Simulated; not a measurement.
What each parameter does: Kronig-Penney superlattice by transfer matrices.

Wells (width a, potential 0, mass mw) alternate with barriers (width b, height V0, mass mb); period d = a + b; c = hbar^2/2m0. The vector (psi, psi'/m) is continuous, and a layer of thickness t carries it by M = [[cos kt, (m/k) sin kt], [-(k/m) sin kt, cos kt]] with k = sqrt(m (E - V)/c); for E < V, k = i kappa gives [[cosh, (m/kappa) sinh], [(kappa/m) sinh, cosh]] of kappa t. A Bloch state obeys cos(q d) = tr(Mb Mw)/2.

Constants: hbar^2/2m0 = 3.80998211 eV angstrom^2.

Parameters, chosen for this exercise (near those of a GaAs superlattice with barriers of AlAs, Gamma valley only: the X edge of AlAs, about 0.2 eV up, is left out; the results hold for these values, not for the real material):
- a = 21 angstrom (well width)
- b = 14 angstrom (barrier width)
- V0 = 1.001 eV (barrier height)
- mw = 0.0668 m0 (mass in the wells)
- mb = 0.148 m0 (mass in the barriers)

Bottom and width of the first miniband, the gap above it, and m_z = -2 c f'/d^2 with f = tr M/2.

One parameter was then changed.

Results before and after:

| case | bottom (eV) | width (meV) | gap (meV) | m_z (m0) |
|---|---|---|---|---|
| base | 0.2767 | 86.6 | 748.7 | 0.1760 |
| changed | 0.2694 | 69.4 | 772.4 | 0.2126 |

Which of these changes was made? (a) b = 16 angstrom; (b) a = 23 angstrom; (c) V0 = 1.151 eV; (d) mb = 0.1702 m0; (e) mw = 0.0735 m0.

Answer: (d) mb = 0.1702 m0. Of the candidates, run in turn, only this one gives the changed row.

All candidates:

| case | bottom (eV) | width (meV) | gap (meV) | m_z (m0) |
|---|---|---|---|---|
| base | 0.2767 | 86.6 | 748.7 | 0.1760 |
| a = 23 angstrom | 0.2528 | 74.3 | 701.9 | 0.1810 |
| b = 16 angstrom | 0.2869 | 62.0 | 753.2 | 0.2108 |
| V0 = 1.151 eV | 0.3028 | 74.7 | 825.8 | 0.1976 |
| mw = 0.0735 m0 | 0.2724 | 82.6 | 711.7 | 0.1845 |
| mb = 0.1702 m0 | 0.2694 | 69.4 | 772.4 | 0.2126 |

Computed by a small Python program: `OMP_NUM_THREADS=1 python calculate.py 1280477 1280478 out.jsonl` (the numbers bound the seed that draws the inputs); one thread of a shared host (Intel(R) Xeon(R) Processor @ 2.30GHz), about 0.07 s for the whole set of steps.
